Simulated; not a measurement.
Inside a calculation. Model: p-channel MOS with a buried SiGe layer: buried and surface channels.

Computed by a small program: `OMP_NUM_THREADS=1 python calculate.py 2042048 2042049 out.jsonl`, one thread of a shared Intel Xeon 2.30GHz, about 0.02 s for the whole run. Printed values are rounded.

Gate, insulator, undoped silicon cap (tc), undoped SiGe layer (tw), n-type body with full ionisation. One permittivity for all semiconductor layers. u is the upward band bending at the top of the SiGe layer, where the buried holes p2 sit as a sheet; the surface holes p1 sit at the insulator. Each sheet is one two-dimensional band: p = D Vt ln(1 + exp(eta)), D = m m0 q/(pi hbar^2). E0 = Eg - Vt ln(Nc/Nd) is the height of the Fermi level above the valence edge in the neutral body. Cox = eps0 eox/tox.

Values chosen for this exercise; band and dielectric values close to those of silicon: temperature T = 250 K; band gap Eg = 1.13 eV; relative permittivity eps_r = 11.5; conduction-band density of states at T Nc = 2.15e19 cm^-3; relative permittivity of the gate insulator (close to silicon nitride) eox = 7.44; insulator thickness tox = 5.9 nm; donor density of the body below the channel Nd = 3.6e17 cm^-3; flat-band voltage Vfb = 0.41 V; germanium fraction of the buried layer x = 0.57; valence-band offset per unit of x kv = 0.77 eV; silicon cap thickness tc = 1.1 nm; thickness of the SiGe layer tw = 5.2 nm; density-of-states mass of holes at the surface m1 = 0.55 m0; density-of-states mass of holes in the SiGe m2 = 0.33 m0; hole mobility at the surface u1 = 89 cm^2/(V s); hole mobility in the SiGe u2 = 200 cm^2/(V s); quantisation energy, taken equal in both channels Eq = 0.07 eV; gate voltage Vg = -0.59 V.

Constants: q = 1.602176634e-19 C, kB = 1.380649e-23 J/K, hbar = 1.054571817e-34 J s, m0 = 9.1093837015e-31 kg, Vt = kB T/q, eps0 = 8.8541878128e-14 F/cm where lengths are in cm. Results are converted to the units shown.

Range of the model: Fixed quantisation energies and sheet charges are rough: real levels rise with the field, and thin caps let the two channels merge.

## Starting value

u = 0.67 V.

u at the start = 0.67 V

## Iteration 1: new u

Depletion below the SiGe: u - Vt = q Nd W^2/(2 eps0 eps_r) + q Nd W tw/(eps0 eps_r); N_dep = Nd W; eta2 = (u + kv x - Eq - E0)/Vt; us = u + q (N_dep + p2) tc/(eps0 eps_r); eta1 = (us - Eq - E0)/Vt; Vg = Vfb - us - q (N_dep + p1 + p2)/Cox. Newton step u(new) = u - (Vg(u) - Vg)/s, s = dVg/du by central differences over 1e-6 V.

W = 42.9307 nm
N_dep = 1.54550e12 cm^-2
p2 = 1.85929e12 cm^-2
us = 0.728931 V
p1 = 94272.2 cm^-2
Vg(u) = -0.807506 V
s = -11.5269
u after iteration 1 = 0.651131 V

## Iteration 2: new u

As before.

W = 42.2335 nm
N_dep = 1.52041e12 cm^-2
p2 = 9.18512e11 cm^-2
us = 0.693344 V
p1 = 18070.9 cm^-2
Vg(u) = -0.633320 V
s = -7.11256
u after iteration 2 = 0.645040 V

## Iteration 3: new u

As before.

W = 42.0063 nm
N_dep = 1.51223e12 cm^-2
p2 = 7.17283e11 cm^-2
us = 0.683629 V
p1 = 11511.5 cm^-2
Vg(u) = -0.593556 V
s = -5.97296
u after iteration 3 = 0.644445 V

## Course of the iteration

Stop when the step is below 1e-10 V, or after 40 iterations.

Course of the iteration:
```
iteration  u before the step (V)   step (V)
1                           0.67    -0.0189
2                       0.651131   -6.09e-3
3                       0.645040   -5.95e-4
4                       0.644445   -5.20e-6
5                       0.644439  -3.93e-10
6                       0.644439    < 1e-14
```

Converged in 6 iterations.

## Hole sheets and mean mobility

converged u = 0.644439 V

Depletion below the SiGe: u - Vt = q Nd W^2/(2 eps0 eps_r) + q Nd W tw/(eps0 eps_r); N_dep = Nd W; eta2 = (u + kv x - Eq - E0)/Vt; us = u + q (N_dep + p2) tc/(eps0 eps_r); eta1 = (us - Eq - E0)/Vt; Vg = Vfb - us - q (N_dep + p1 + p2)/Cox. Share p2/(p1 + p2); mean mobility (u1 p1 + u2 p2)/(p1 + p2); field in the cap q (N_dep + p2)/(eps0 eps_r).

p2 = 6.99715e11 cm^-2
p1 = 11031.0 cm^-2
share in the SiGe = 100.000 %
mean mobility = 200.000 cm^2/(V s)
field in the cap = 0.347919 MV/cm
drop across the cap = 0.0382711 V

The drop across the cap is 0.0872 of the offset kv x = 0.439 eV, so the surface is the shallower well for holes.
